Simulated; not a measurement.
Sublimation growth of silicon carbide: vapour species, transport through an inert gas, growth rate and heat balance: one step, computed by a small program.

One-dimensional transport from source to seed; both surfaces are in equilibrium with SiC and carbon. Silicon is in excess in the vapour, so the carbon flux sets the growth. Molar volume of SiC 12.47 cm^3/mol; masses 28.09, 68.18 and 52.11 g/mol for Si, Si2C and SiC2.

Question. Transport and growth rate. log10(p_i/Pa) = A_i - B_i/T. D = D0 (T_m/273)^n (1e5/p) at the mean temperature T_m. Flux of species i: J_i = (p_source - p_seed)/(R_d + R_i), R_d = k_B T_m L/D, R_i = 2 sqrt(2 pi m_i k_B T_m)/alpha for the two surfaces. Growth rate = (J_Si2C + 2 J_SiC2) V_m/N_A. Excess silicon = (J_Si + 2 J_Si2C + J_SiC2)/(J_Si2C + 2 J_SiC2) - 1.

Inputs (values chosen for the exercise, of the order of those over SiC in contact with graphite): A(Si) = 12.83; B(Si) = 27520 K; A(Si2C) = 14.91; B(Si2C) = 34200 K; A(SiC2) = 15.07; B(SiC2) = 34100 K; seed temperature T = 2380 K; source less seed temperature = 72 K; gap L = 2.2 cm; inert gas pressure p = 1800 Pa; diffusivity at 273 K and 1e5 Pa = 0.11 cm^2/s; temperature exponent of D = 1.74; sticking coefficient alpha = 0.32; boule length = 2 cm.

Constants: k_B = 1.380649e-23 J/K; u = 1.6605390666e-27 kg; N_A = 6.02214076e+23 1/mol.

Give: D; R_d/R_i for SiC2; fluxes; growth rate; excess silicon per SiC grown; time for the boule at this rate.

Answer.

D = 271.51 cm^2/s

R_d/R_i for SiC2 = 32.112

fluxes (1/(cm^2 s)): Si 7.9289e+16, Si2C 2.0353e+16, SiC2 3.2400e+16

growth rate = 0.063478 mm/h

excess silicon per SiC grown = 0.78965

time for the boule at this rate = 315.07 h

Diffusion through the gas limits the rate. These fluxes carry 0.79 silicon atoms per SiC beyond what growth needs; they must escape or react with the walls, and the source is left rich in carbon.
